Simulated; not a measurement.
Interface traps by the conductance method, a continuum of levels: two steps of the calculation.

MOS capacitor on an n-type substrate; psi is the band bending, negative in depletion; only majority carriers are counted. The traps exchange electrons with the conduction band; their admittance lies in parallel with Cd, and that pair in series with Cox and Rs. w = 2 pi f.

Parameters, values chosen for the exercise; band and dielectric values close to those of 4H silicon carbide:
```
symbol    value         unit                              meaning
T           300            K                          temperature
eps_r      9.65                             relative permittivity
Nd       3.2e17        cm^-3                        donor density
EOT         2.4           nm           equivalent oxide thickness
ps       -0.147            V                     band bending psi
sn      2.1e-16         cm^2  capture cross-section for electrons
vth       1.9e7         cm/s                     thermal velocity
Dit        9e11  cm^-2 eV^-1               interface trap density
Rs        0.053     ohm cm^2         series resistance times area
f         1.2e6           Hz                     signal frequency
```

Constants: q = 1.602176634e-19 C, kB = 1.380649e-23 J/K, Vt = kB T/q, eps0 = 8.8541878128e-14 F/cm where lengths are in cm. Results are converted to the units shown.

Task 1. Capacitances and time constant. Cox = 3.9 eps0/EOT, LD = sqrt(eps0 eps_r Vt/(q Nd)), u = psi/Vt, Cd = (eps0 eps_r/(sqrt(2) LD)) |exp(u) - 1|/sqrt(exp(u) - u - 1); ns = Nd exp(u); tau = 1/(sn vth ns), Cit = q Dit (Dit per eV).

Find: Cox; Cd; ns; tau; Cit.

Result 1.

Cox = 1438.8 nF/cm^2
Cd = 423.61 nF/cm^2
ns = 1.0856e15 cm^-3
tau = 2.3087e-7 s
Cit = 144.20 nF/cm^2

Task 2. What the bridge reads. Z = Rs + 1/(i w Cox) + 1/(Gp + i w Cp); the bridge reads 1/Z = Gm + i w Cm.

Cox = 1438.8055 nF/cm^2
Gp/w = 57.728760 nF/cm^2
Cp = 510.53145 nF/cm^2

Wanted: Cm; Gm/w.

Result 2.

Cm = 360.4 nF/cm^2
Gm/w = 84.77 nF/cm^2

Computed by a small program: `OMP_NUM_THREADS=1 python calculate.py 2030042 2030043 out.jsonl`, one thread of a shared Intel Xeon 2.30GHz, about 0.01 s for the whole run.
